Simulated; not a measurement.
# Crystal pulling from the melt: segregation, interface stability, heat balance and point-defect regime, step by step

A worked calculation. Computed by a small Python program that keeps every step. Command: `OMP_NUM_THREADS=1 python calculate.py 3018329 3018330 out.jsonl pull walk`. One thread of a shared host (Intel(R) Xeon(R) Processor @ 2.30GHz), about 0.01 s of CPU time with the checks. Intermediate numbers are printed to about 6 digits and carried at full precision; extremes and crossings named in words are read from the listed rows.

A dilute solute; steady pulling with a flat interface unless it is found unstable.

Inputs (values chosen for the exercise, modelled on boron in silicon):
```
quantity                         value          unit
equilibrium coefficient k0        0.84             -
initial melt concentration C0  1.7e+19        1/cm^3
diffusivity in the melt D      0.00037        cm^2/s
kinematic viscosity nu          0.0028        cm^2/s
crystal rotation                    30           rpm
pull rate V                       0.99        mm/min
gradient in the melt G_L           9.6          K/cm
solid conductivity k_S            22.4       W/(m K)
melt conductivity k_L             58.2       W/(m K)
latent heat per volume L          4090        J/cm^3
melting point T_m                 1685             K
interface energy gamma             0.3         J/m^2
frozen fraction g                 0.69             -
critical ratio xi_c               0.12  mm^2/(min K)
```

Loss from the melt surface: none.

Constants: k_B = 1.380649e-23 J/K.

## Boundary layer and effective coefficient

delta = 1.61 D^(1/3) nu^(1/6) omega^(-1/2), omega = 2 pi rpm/60; k_eff = k0/[k0 + (1 - k0) exp(-V delta/D)] (Burton, Prim and Slichter); the melt at the interface is enriched by k_eff/k0.

boundary layer delta = 244.819 micrometre

V delta/D = 0.109176

k_eff = 0.854135

enrichment at the interface = 1.01683

k_eff has moved 8.8 % of the way from k0 to 1. A 10 % ripple of V gives striations of 0.16 % in C_s, since d ln k_eff/d ln V = (1 - k_eff) V delta/D.

## Concentration at the frozen fraction g

Axial profile: C_s = k_eff C0 (1 - g)^(k_eff - 1); bulk melt C_L = C_s/k_eff. Usable fraction: the g at which C_s has changed by 30 % from its first value (0.99 at most).

C_s = 1.72253e+19 1/cm^3

C_L = 2.01670e+19 1/cm^3

usable fraction = 0.834482

C_s rises along the crystal.

## Heat balance and the ratio V/G

k_S G_S = k_L G_L + L V; the largest rate for this G_S, with G_L = 0, is k_S G_S/L. Voronkov: the crystal grows vacancy-rich if V/G_S > xi_c and interstitial-rich if below; at fixed G_L the neutral rate solves V = xi_c G_S(V).

gradient in the solid G_S = 55.0701 K/cm

largest rate = 1.80964 mm/min

V/G_S = 0.179771 mm^2/(min K)

neutral pull rate = 0.471494 mm/min

V/G_S is 1.50 xi_c: vacancies survive and can cluster into voids. Latent heat makes up 55 % of the flux.

## Constitutional supercooling

Liquidus slope per concentration (van 't Hoff): |m| = k_B T_m^2 (1 - k0)/L. Solute gradient at the interface: G_C = (V/D) C_s (1 - k0)/k0. Constitutional supercooling sets in when |m| G_C > G_L. Critical C_s from the equality.

|m| = 1.53349e-21 K cm^3

|m| G_C = 0.0224373 K/cm

critical C_s = 7.37002e+21 1/cm^3

ratio |m| G_C/G_L = 0.00233722

The interface is stable by this test, with a margin of 430. Caution: a critical C_s above 1e21 /cm^3 lies outside the dilute theory and, for most dopants in silicon, above the solubility.

## Morphological stability

Liquidus slope per concentration (van 't Hoff): |m| = k_B T_m^2 (1 - k0)/L. Solute gradient at the interface: G_C = (V/D) C_s (1 - k0)/k0. Constitutional supercooling sets in when |m| G_C > G_L. Mullins-Sekerka for a thick solute layer: a ripple of wave number w grows if S(w) = -Gam w^2 - G* + |m| G_C (w* - V/D)/(w* - (1 - k0) V/D) > 0, Gam = gamma T_m/L, G* = (k_S G_S + k_L G_L)/(k_S + k_L), w* = V/(2D) + sqrt((V/(2D))^2 + w^2). The critical C_s is that at which the maximum of S over w is zero.

critical C_s, Mullins-Sekerka = 1.77230e+22 1/cm^3

wavelength at onset = 416.708 micrometre

ratio to the constitutional value = 2.40475

The full theory allows 2.40 times more solute: the weighted gradient G* replaces G_L, and capillarity and lateral diffusion help. At g the interface is stable. Caution: the onset wavelength exceeds the stirred boundary layer, so flow cuts off the solute field assumed in this theory.

## Along the crystal

Axial profile: C_s = k_eff C0 (1 - g)^(k_eff - 1); bulk melt C_L = C_s/k_eff.

Axial profile:
```
g     C_s (1/cm^3)  C_s/C_s(0)  the same for k0, no loss  C_s over constitutional limit  C_s over Mullins-Sekerka limit
0.00   1.45203e+19     1.00000                   1.00000                     0.00197018                      0.00081929
0.20   1.50007e+19     1.03308                   1.03635                     0.00203537                      0.00084639
0.40   1.56435e+19     1.07736                   1.08517                     0.00212259                      0.00088267
0.60   1.65967e+19     1.14300                   1.15790                     0.00225192                      0.00093645
0.75   1.77744e+19     1.22411                   1.24833                     0.00241172                      0.00100290
0.85   1.91494e+19     1.31880                   1.35464                     0.00259828                      0.00108048
0.92   2.09883e+19     1.44544                   1.49798                     0.00284779                      0.00118424
0.97   2.42165e+19     1.66777                   1.75251                     0.00328581                      0.00136638
```

C_s changes by a factor 1.67 up to g = 0.97, against 1.75 for k0 without loss. Neither limit is reached.

Checks made by the program: the striation formula against a difference (relative difference 3e-10).
